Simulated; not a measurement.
Sublimation growth of silicon carbide: vapour species, transport through an inert gas, growth rate and heat balance: one step, computed by a small program. Command: `OMP_NUM_THREADS=1 python calculate.py 3121415 3121416 out.jsonl pvt walk`. One thread of a shared host (Intel(R) Xeon(R) Processor @ 2.30GHz), about 0.01 s of CPU time with the checks.

One-dimensional transport from source to seed; both surfaces are in equilibrium with SiC and carbon. Silicon is in excess in the vapour, so the carbon flux sets the growth. Molar volume of SiC 12.47 cm^3/mol; masses 28.09, 68.18 and 52.11 g/mol for Si, Si2C and SiC2.

Problem. Vapour at seed and source. log10(p_i/Pa) = A_i - B_i/T. Si/C = (p_Si + 2 p_Si2C + p_SiC2)/(p_Si2C + 2 p_SiC2); the carbon carried is p_Si2C + 2 p_SiC2.

Inputs (values chosen for the exercise, of the order of those over SiC in contact with graphite):
```
quantity,value,unit
A(Si),12.82,-
B(Si),27550,K
A(Si2C),14.86,-
B(Si2C),34140,K
A(SiC2),15.12,-
B(SiC2),34150,K
seed temperature T,2290,K
source less seed temperature,77,K
```

Give: pressures at the seed; pressures at the source; Si/C in the vapour at the seed; total at the source; ratio of carbon carried, source over seed.

Solution.

pressures at the seed (Pa): Si 6.1579, Si2C 0.8948, SiC2 1.6119

pressures at the source (Pa): Si 15.163, Si2C 2.733, SiC2 4.926

Si/C in the vapour at the seed = 2.3210

total at the source = 22.822 Pa

ratio of carbon carried, source over seed = 3.0555

Si is the main species at the seed.
